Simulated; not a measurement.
Inside a calculation. Model: thermodynamics of metal silicides: hull, first phase, silicon consumed, nucleation and stability against SiO2. Computed by a small Python program that keeps every step. Command: `OMP_NUM_THREADS=1 python calculate.py 3002747 3002748 out.jsonl silphase walk`. One thread of a shared host (Intel(R) Xeon(R) Processor @ 2.30GHz), about 0.01 s of CPU time with the checks. Intermediate numbers are printed to about 6 digits and carried at full precision; extremes and crossings named in words are read from the listed rows.

Entropies of formation of the solids are neglected, so heats stand for free energies. Si fractions: M2Si 0.3333, MSi 0.5000, MSi2 0.6667.

Inputs (values chosen for the exercise, of the order of those of cobalt silicides for heats and volumes only):

| quantity | value | unit |
|---|---|---|
| heat of formation of M2Si | -38.5 | kJ/mol atoms |
| heat of formation of MSi | -48.5 | kJ/mol atoms |
| heat of formation of MSi2 | -33.2 | kJ/mol atoms |
| molar volume of M | 6.67 | cm^3/mol |
| molar volume of Si | 12.06 | cm^3/mol |
| Si fraction x_e at the lowest liquidus | 0.42 | - |
| metal thickness t | 23 | nm |
| silicon available t_Si | 44 | nm |
| change of interface energy gamma | 0.32 | J/m^2 |
| temperature T | 975 | K |
| dG of SiO2 at 900 K per mole of O2 | -750 | kJ/mol |
| dG of the oxide of M at 900 K per mole of O2 | -333 | kJ/mol |

Phases: M2Si, MSi, MSi2.

volumes of the three phases per mole of M (cm^3/mol): 9.79  13  23.1

resistivities of the three phases (microohm cm): 52  29  21

Constants: e = 1.602176634e-19 C; k_B = 8.617333262e-05 eV/K.

## Which phases are stable

A phase is stable if it lies below every straight line between a phase on its left and one on its right (M and Si at zero). Distance = its heat less the lowest such line, negative for a stable phase.

distance to the lowest tie line (kJ/mol atoms): M2Si -6.1667, MSi -12.6500, MSi2 -0.8667

All three are stable.

## First phase

Effective heat of formation: at the interface the mixture has the Si fraction x_e; the limiting element scales the heat, H_eff = H x_e/x if x_e < x, H (1 - x_e)/(1 - x) otherwise. The rule names the most negative as the first phase; its restriction to congruently melting phases is left out here.

H_eff (kJ/mol atoms): M2Si -33.495, MSi -40.740, MSi2 -20.916

most negative H_eff = -40.74 kJ/mol atoms

The rule picks MSi, ahead of M2Si by 7.2 kJ/mol. The rule is empirical and ignores nucleation barriers.

## Thickness, silicon consumed, volume change, sheet resistance

Per phase M_a Si_b, for ample silicon (not limited to t_Si): silicide thickness = t V/V_M; silicon consumed = t (b/a) V_Si/V_M; net volume change = V/(V_M + (b/a) V_Si) - 1; the top surface lies (silicide thickness - silicon consumed) above the old interface; sheet resistance = resistivity/thickness.

Films:

| phase | thickness (nm) | Si consumed (nm) | volume change (%) | top above old interface (nm) | sheet resistance (ohm) |
|---|---|---|---|---|---|
| M2Si | 33.7586 | 20.7931 | -22.9134 | 12.9655 | 15.4035 |
| MSi | 44.8276 | 41.5862 | -30.5926 | 3.2414 | 6.4692 |
| MSi2 | 79.6552 | 83.1724 | -24.9756 | -3.5172 | 2.6364 |

silicon consumed by MSi = 41.5862 nm

sheet resistance of MSi = 6.46923 ohm

For a given sheet resistance the silicon consumed goes as resistivity x (b/a)/V: M2Si 2.66, MSi 2.23, MSi2 1.82. It is least for MSi2, which matters on shallow junctions and thin silicon. All three reactions shrink the total volume.

## End state on a thin silicon layer

Overall Si fraction x0 = (t_Si/V_Si)/(t_Si/V_Si + t/V_M). In equilibrium the two stable phases that bracket x0 share the atoms by the lever rule.

overall Si fraction x0 = 0.514102

End state: MSi + MSi2

share of atoms in the Si-richer phase = 0.0846092

## Nucleation of MSi2 from MSi and Si

Where free silicon remains, MSi + Si -> MSi2 gains dH = 3 H(MSi2) - 2 H(MSi) per mole of M; per volume dG = |dH|/V(MSi2); r* = 2 gamma/dG, W* = 16 pi gamma^3/(3 dG^2). For comparison the same with MSi forming from the elements, 2 |H(MSi)|/V(MSi).

dH of the reaction = -2.6 kJ/mol M

driving force = 0.112554 kJ/cm^3

critical radius = 5.68615 nm

barrier W* = 270.499 eV

W*/(k_B T) = 3219.50

barrier for MSi from the elements = 0.0615505 eV

The barrier is 4400 times that of MSi from the elements, since little energy is left to gain: homogeneous nucleation is out of reach, and only sites that cut the interface energy (grain boundaries, triple junctions) can start it.

## Metal on SiO2

Per mole of O2: M + SiO2 -> oxide of M + (1/b) M_a Si_b has dG = G(oxide of M) - G(SiO2) + ((a + b)/b) H for each silicide; without silicide the last term is absent.

dG without silicide = 417 kJ/mol O2

dG with silicide (kJ/mol O2): M2Si 301.5, MSi 320.0, MSi2 367.2

lowest dG = 301.5 kJ/mol O2

The metal is stable on SiO2 (a tie line joins them), which helps in self-aligned silicide steps; adhesion to the oxide is then often poor.

## First phase against the interface composition

The formulas are those given above.

H_eff (kJ/mol atoms):

| x_e | M2Si | MSi | MSi2 | first phase |
|---|---|---|---|---|
| 0.10 | -11.5500 | -9.70 | -4.980 | M2Si |
| 0.20 | -23.1000 | -19.40 | -9.960 | M2Si |
| 0.30 | -34.6500 | -29.10 | -14.940 | M2Si |
| 0.36 | -36.9600 | -34.92 | -17.928 | M2Si |
| 0.42 | -33.4950 | -40.74 | -20.916 | MSi |
| 0.48 | -30.0300 | -46.56 | -23.904 | MSi |
| 0.54 | -26.5650 | -44.62 | -26.892 | MSi |
| 0.60 | -23.1000 | -38.80 | -29.880 | MSi |
| 0.66 | -19.6350 | -32.98 | -32.868 | MSi |
| 0.75 | -14.4375 | -24.25 | -24.900 | MSi2 |

Each phase is a triangle with its apex at its own composition. In order of x_e the first phase is M2Si, then MSi, then MSi2. On either side of all three the ranking is that of H/x (Si-poor) or H/(1 - x) (Si-rich).

Checks made by the program: conservation of silicon atoms (relative difference below 1e-10).
